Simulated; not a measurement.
# Crystal pulling from the melt: segregation, interface stability, heat balance and point-defect regime, step by step

A worked calculation. Computed by a small Python program that keeps every step. Command: `OMP_NUM_THREADS=1 python calculate.py 3020071 3020072 out.jsonl pull walk`. One thread of a shared host (Intel(R) Xeon(R) Processor @ 2.30GHz), about 0.01 s of CPU time with the checks. Intermediate numbers are printed to about 6 digits and carried at full precision; extremes and crossings named in words are read from the listed rows.

A dilute solute; steady pulling with a flat interface unless it is found unstable.

Inputs (values chosen for the exercise, modelled on antimony in silicon):

| quantity | value | unit |
|---|---|---|
| equilibrium coefficient k0 | 0.023 | - |
| initial melt concentration C0 | 4.2e+18 | 1/cm^3 |
| diffusivity in the melt D | 0.00016 | cm^2/s |
| kinematic viscosity nu | 0.0037 | cm^2/s |
| crystal rotation | 12 | rpm |
| pull rate V | 0.73 | mm/min |
| gradient in the melt G_L | 14 | K/cm |
| solid conductivity k_S | 23.7 | W/(m K) |
| melt conductivity k_L | 65.3 | W/(m K) |
| latent heat per volume L | 4070 | J/cm^3 |
| melting point T_m | 1685 | K |
| interface energy gamma | 0.38 | J/m^2 |
| frozen fraction g | 0.48 | - |
| critical ratio xi_c | 0.14 | mm^2/(min K) |

Loss from the melt surface: none.

Constants: k_B = 1.380649e-23 J/K.

## Boundary layer and effective coefficient

delta = 1.61 D^(1/3) nu^(1/6) omega^(-1/2), omega = 2 pi rpm/60; k_eff = k0/[k0 + (1 - k0) exp(-V delta/D)] (Burton, Prim and Slichter); the melt at the interface is enriched by k_eff/k0.

boundary layer delta = 306.639 micrometre

V delta/D = 0.233174

k_eff = 0.0288655

enrichment at the interface = 1.25502

k_eff has moved 0.6 % of the way from k0 to 1. A 10 % ripple of V gives striations of 2.26 % in C_s, since d ln k_eff/d ln V = (1 - k_eff) V delta/D.

## Concentration at the frozen fraction g

Axial profile: C_s = k_eff C0 (1 - g)^(k_eff - 1); bulk melt C_L = C_s/k_eff. Usable fraction: the g at which C_s has changed by 30 % from its first value (0.99 at most).

C_s = 2.28785e+17 1/cm^3

C_L = 7.92589e+18 1/cm^3

usable fraction = 0.236745

C_s rises along the crystal.

## Heat balance and the ratio V/G

k_S G_S = k_L G_L + L V; the largest rate for this G_S, with G_L = 0, is k_S G_S/L. Voronkov: the crystal grows vacancy-rich if V/G_S > xi_c and interstitial-rich if below; at fixed G_L the neutral rate solves V = xi_c G_S(V).

gradient in the solid G_S = 59.4677 K/cm

largest rate = 2.07771 mm/min

V/G_S = 0.122756 mm^2/(min K)

neutral pull rate = 0.901112 mm/min

V/G_S is 0.88 xi_c: interstitials survive and can form dislocation loops. Latent heat makes up 35 % of the flux.

## Constitutional supercooling

Liquidus slope per concentration (van 't Hoff): |m| = k_B T_m^2 (1 - k0)/L. Solute gradient at the interface: G_C = (V/D) C_s (1 - k0)/k0. Constitutional supercooling sets in when |m| G_C > G_L. Critical C_s from the equality.

|m| = 9.40986e-21 K cm^3

|m| G_C = 0.695390 K/cm

critical C_s = 4.60603e+18 1/cm^3

ratio |m| G_C/G_L = 0.0496707

The interface is stable by this test, with a margin of 20.

## Morphological stability

Liquidus slope per concentration (van 't Hoff): |m| = k_B T_m^2 (1 - k0)/L. Solute gradient at the interface: G_C = (V/D) C_s (1 - k0)/k0. Constitutional supercooling sets in when |m| G_C > G_L. Mullins-Sekerka for a thick solute layer: a ripple of wave number w grows if S(w) = -Gam w^2 - G* + |m| G_C (w* - V/D)/(w* - (1 - k0) V/D) > 0, Gam = gamma T_m/L, G* = (k_S G_S + k_L G_L)/(k_S + k_L), w* = V/(2D) + sqrt((V/(2D))^2 + w^2). The critical C_s is that at which the maximum of S over w is zero.

critical C_s, Mullins-Sekerka = 8.63445e+18 1/cm^3

wavelength at onset = 1143.31 micrometre

ratio to the constitutional value = 1.87460

The full theory allows 1.87 times more solute: the weighted gradient G* replaces G_L, and capillarity and lateral diffusion help. At g the interface is stable. Caution: the onset wavelength exceeds the stirred boundary layer, so flow cuts off the solute field assumed in this theory.

## Along the crystal

Axial profile: C_s = k_eff C0 (1 - g)^(k_eff - 1); bulk melt C_L = C_s/k_eff.

Axial profile:

| g | C_s (1/cm^3) | C_s/C_s(0) | the same for k0, no loss | C_s over constitutional limit | C_s over Mullins-Sekerka limit |
|---|---|---|---|---|---|
| 0.00 | 1.21235e+17 | 1.0000 | 1.0000 | 0.026321 | 0.014041 |
| 0.20 | 1.50571e+17 | 1.2420 | 1.2436 | 0.032690 | 0.017438 |
| 0.40 | 1.99101e+17 | 1.6423 | 1.6472 | 0.043226 | 0.023059 |
| 0.60 | 2.95176e+17 | 2.4347 | 2.4479 | 0.064085 | 0.034186 |
| 0.75 | 4.65918e+17 | 3.8431 | 3.8745 | 0.101154 | 0.053960 |
| 0.85 | 7.65163e+17 | 6.3114 | 6.3820 | 0.166122 | 0.088617 |
| 0.92 | 1.40888e+18 | 11.6211 | 11.7945 | 0.305878 | 0.163170 |
| 0.97 | 3.65215e+18 | 30.1245 | 30.7505 | 0.792906 | 0.422974 |

C_s changes by a factor 30.1 up to g = 0.97, against 30.8 for k0 without loss. Neither limit is reached.

Checks made by the program: the striation formula against a difference (relative difference below 1e-10).
